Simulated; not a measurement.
# Speciation in dilute and buffered hydrofluoric acid, oxide etch rate and bath loading, step by step

A worked calculation. Computed by a small Python program that keeps every step. Command: `OMP_NUM_THREADS=1 python calculate.py 3120636 3120637 out.jsonl hfetch walk`. One thread of a shared host (Intel(R) Xeon(R) Processor @ 2.30GHz), about 0.01 s of CPU time with the checks. Intermediate numbers are printed to about 6 digits and carried at full precision; extremes and crossings named in words are read from the listed rows.

Concentrations stand for activities, NH4+ and Cl- are spectators, and water ionisation is neglected. H, F and HF2 denote the ions H+, F- and HF2-. The base temperature is 298 K.

Inputs (values chosen for the exercise, of the order of those for thermal oxide at room temperature):

| quantity | value | unit |
|---|---|---|
| HF added | 0.35 | mol/L |
| NH4F added | 0 | mol/L |
| HCl added | 0.023 | mol/L |
| K1 = [H][F]/[HF] | 0.000659 | mol/L |
| K2 = [HF2]/([HF][F]) | 4.31 | L/mol |
| K3 = [H2F2]/[HF]^2 | 3.1 | L/mol |
| rate constant of neutral HF k_a | 9.2 | nm L/(min mol) |
| rate constant of HF2 k_b | 46 | nm L/(min mol) |
| activation energy | 0.36 | eV |
| temperature error | 2.9 | K |
| oxide removed per wafer | 2.6 | nm |
| wafer diameter | 20 | cm |
| bath volume | 5 | L |
| wafers processed | 500 | - |

Constants: k_B = 8.617333262e-05 eV/K.

## One trial

Fluoride balance: [HF] + [F] + 2 [HF2] + 2 [H2F2] = HF added + NH4F added. Acid balance: [H] + [HF] + [HF2] + 2 [H2F2] = HF added + HCl added. For a trial [H], [HF] = [H][F]/K1, and the fluoride balance is a quadratic in [F]. Take pH = 3. The residual is the left side of the acid balance less the right.

[F] = 0.0760989 mol/L

[HF] = 0.115476 mol/L

[HF2] = 0.0378746 mol/L

[H2F2] = 0.0413378 mol/L

residual = -0.135973 mol/L

The residual is negative, so the pH lies below 3.

## Bisection in pH

Ten halvings of the interval from -1 to 7; a positive residual moves the lower end up.

Steps:

| step | low | high | trial pH | residual (mol/L) |
|---|---|---|---|---|
| 1 | -1.000000 | 7.00000 | 3.00000 | -1.35973e-01 |
| 2 | -1.000000 | 3.00000 | 1.00000 | 7.50689e-02 |
| 3 | 1.000000 | 3.00000 | 2.00000 | -3.11155e-02 |
| 4 | 1.000000 | 2.00000 | 1.50000 | 2.61189e-03 |
| 5 | 1.500000 | 2.00000 | 1.75000 | -1.57195e-02 |
| 6 | 1.500000 | 1.75000 | 1.62500 | -7.24123e-03 |
| 7 | 1.500000 | 1.62500 | 1.56250 | -2.53257e-03 |
| 8 | 1.500000 | 1.56250 | 1.53125 | -2.10658e-05 |
| 9 | 1.500000 | 1.53125 | 1.51562 | 1.27941e-03 |
| 10 | 1.515625 | 1.53125 | 1.52344 | 6.25279e-04 |

## Equilibrium

The root is refined to 1e-13 in pH = -log10 [H].

pH = 1.53099

[F] = 0.00374450 mol/L

[HF] = 0.167307 mol/L

[HF2] = 0.00270013 mol/L

[H2F2] = 0.0867741 mol/L

The largest share of the fluorine, 50 %, is in the dimer.

## Etch rate

Rate = k_a ([HF] + 2 [H2F2]) + k_b [HF2], an empirical two-term form. Time = oxide/rate; a temperature error changes the rate by exp((E_a/k_B)(1/298 - 1/(298 + error))) - 1.

etch rate = 3.26007 nm/min

share of HF2 in the rate = 3.80992 %

etch time = 47.8517 s

rate change from the temperature error = 14.4663 %

## Trading HF for NH4F at fixed fluoride

Total fluoride is held at HF + NH4F added, without HCl; x is the share added as HF.

Against x:

| x | pH | [F] (mol/L) | [HF] (mol/L) | [HF2] (mol/L) | rate (nm/min) |
|---|---|---|---|---|---|
| 0.05 | 4.83345 | 0.322531 | 0.007182 | 0.0099836 | 0.52826 |
| 0.15 | 4.25783 | 0.271023 | 0.022714 | 0.0265322 | 1.45888 |
| 0.30 | 3.80522 | 0.202966 | 0.048230 | 0.0421910 | 2.51719 |
| 0.40 | 3.57507 | 0.163663 | 0.066068 | 0.0466034 | 3.00056 |
| 0.50 | 3.36624 | 0.128768 | 0.084078 | 0.0466625 | 3.32322 |
| 0.60 | 3.16286 | 0.097743 | 0.101940 | 0.0429444 | 3.50603 |
| 0.75 | 2.83265 | 0.057349 | 0.127933 | 0.0316216 | 3.56515 |
| 0.90 | 2.37402 | 0.023700 | 0.152001 | 0.0155265 | 3.43049 |
| 1.00 | 1.86702 | 0.007958 | 0.164012 | 0.0056251 | 3.30204 |

[HF2] is largest at x = 0.5 and the rate at x = 0.75 among these rows; HF2 needs both HF and F. At its best the mixture etches 1.08 times as fast as HF alone.

## Bath loading

Loading: SiO2 + 6 HF -> 2 H + SiF6(2-) + 2 H2O. With y mol/L of oxide dissolved, 6 y of fluoride is bound and 4 y of acid is used up: the balances use fluoride - 6 y and acid - 4 y. y = wafers x area x thickness x 0.03745 mol/cm^3/volume, one face of each wafer.

oxide dissolved y = 0.305897 mmol/L

pH after loading = 1.52398

rate after loading = 3.24219 nm/min

change of the rate = -0.548692 %

Checks made by the program: charge balance [H] + [NH4] = [F] + [HF2] + [Cl] (relative difference below 1e-10).
